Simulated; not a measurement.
# Changing the temperature T

Model: leakage through a gate insulator: direct, Fowler-Nordheim, trap-assisted and Poole-Frenkel currents. Computed by a small Python program. Command: `OMP_NUM_THREADS=1 python calculate.py 3007218 3007219 out.jsonl oxideleak sweep`. One thread of a shared host (Intel(R) Xeon(R) Processor @ 2.30GHz), about 0.01 s of CPU time with the checks.

Electrons enter from the cathode Fermi level at x = 0; the conduction band of the insulator lies phi_b - e F x above it, F = V/t. WKB exponents use a parabolic band with mass m.

Inputs (values chosen for the exercise, with an insulator like SiO2): thickness t = 1.9 nm; barrier phi_b = 3.14 eV; tunnelling mass m = 0.45 m_0; static constant eps_ox = 3.89; optical constant eps_opt = 2.15; voltage across the insulator V = 1.5 V; trap depth phi_t = 2.1 eV; trap density N_t = 6.4e+18 cm^-3; attempt rate nu_0 = 2e+12 1/s; activation of capture E_a = 0.066 eV.

Constants: hbar^2/(2 m_0) = 3.80998212 eV angstrom^2; e = 1.602176634e-19 C; hbar = 1.054571817e-34 J s; k_B = 8.617333262e-05 eV/K; eps_0 = 8.8541878128e-12 F/m.

Method:
- For a level a distance phi(x) below the band, the WKB exponent is 2 int kappa dx with kappa = sqrt(m phi/(hbar^2/2m_0)); for a linear barrier from phi_1 down to phi_2 = max(phi_1 - e F d, 0) it is G = (4/3) sqrt(m/(hbar^2/2m_0)) (phi_1^(3/2) - phi_2^(3/2))/(e F).
- J_tun = e^3 F^2/(16 pi^2 hbar m phi_b) x exp(-G) / [1 - sqrt(phi_2/phi_b)]^2 with the free-electron mass in the cathode (m in m_0), phi_2 = max(phi_b - e V, 0): direct tunnelling for e V < phi_b, Fowler-Nordheim above. Image forces, back-flow and the limit on supply are left out, so J_tun is overstated below about 0.5 V.
- Equivalent oxide thickness = 3.9 t/eps_ox.
- A trap at depth x lies phi_t below the band. Capture: tunnel at the cathode Fermi level from 0 to x (G_in from phi_1 = phi_b), rate nu_0 exp(-G_in - E_c/k_B T) with E_c = E_a + max(phi_b - phi_t - e F x, 0), the last term being the height of the trap above the cathode Fermi level. Emission: tunnel from the trap level to the anode (G_out from phi_1 = phi_t over t - x), rate nu_0 exp(-G_out - E_a/k_B T). Re-emission to the cathode follows from detailed balance, rate_back = rate_in exp(dE/k_B T) with dE = phi_b - phi_t - e F x. Each trap passes R = rate_in rate_out/(rate_in + rate_back + rate_out) electrons per second; filling from the anode is left out.
- J_TAT = e N_t int_0^t R dx by the midpoint rule on 400 intervals; the most effective depth is the midpoint with the largest R, rounded to 0.01 nm.
- Poole-Frenkel emission over the lowered barrier of a charged trap: lowering sqrt(e F/(pi eps_opt eps_0)); J_PF = e N_t^(2/3) nu_0 exp(-(phi_t - lowering)/k_B T), one sheet of traps emitting with supply unlimited (an upper bound).

One run for each value; columns: (1) temperature T (K); (2) trap-assisted current J_TAT (A/cm^2); (3) Poole-Frenkel bound J_PF (A/cm^2); (4) tunnelling current J_tun (A/cm^2); (5) most effective depth (nm):
```
(1)       (2)        (3)    (4)   (5)
200  0.000256  5.921e-11  1.641  1.32
240  0.000512  3.049e-08  1.641  1.32
290  0.000959  6.637e-06  1.641  1.32
330  0.001410  1.521e-04  1.641  1.32
370  0.001944  1.771e-03  1.641  1.32
410  0.002564  1.277e-02  1.641  1.32
460  0.003477  9.310e-02  1.641  1.32
500  0.004334  3.427e-01  1.641  1.32
```

Over the rows, trap-assisted current J_TAT (A/cm^2) rises from 2.56e-4 to 0.00433 (exponent d ln y / d ln x 3.8 between the first rows and 2.6 between the last); Poole-Frenkel bound J_PF (A/cm^2) rises from 5.92e-11 to 0.343 (exponent d ln y / d ln x 34 between the first rows and 16 between the last); tunnelling current J_tun (A/cm^2) does not change. The exponent of tunnelling current J_tun stays at 0: tunnelling from the Fermi level does not depend on T in this formula. Arrhenius lines give 0.081 eV for J_TAT (E_a = 0.066 eV, more where the traps lie above the cathode Fermi level) and 0.646 eV for J_PF, the lowered depth.

Caution (all rows): the film is too thin for the Poole-Frenkel picture (the lowering is a large part of the whole drop, or the traps are further apart than the film is thick), so J_PF is only nominal.

Extremes, crossings and ranges named in words are read from the listed rows.
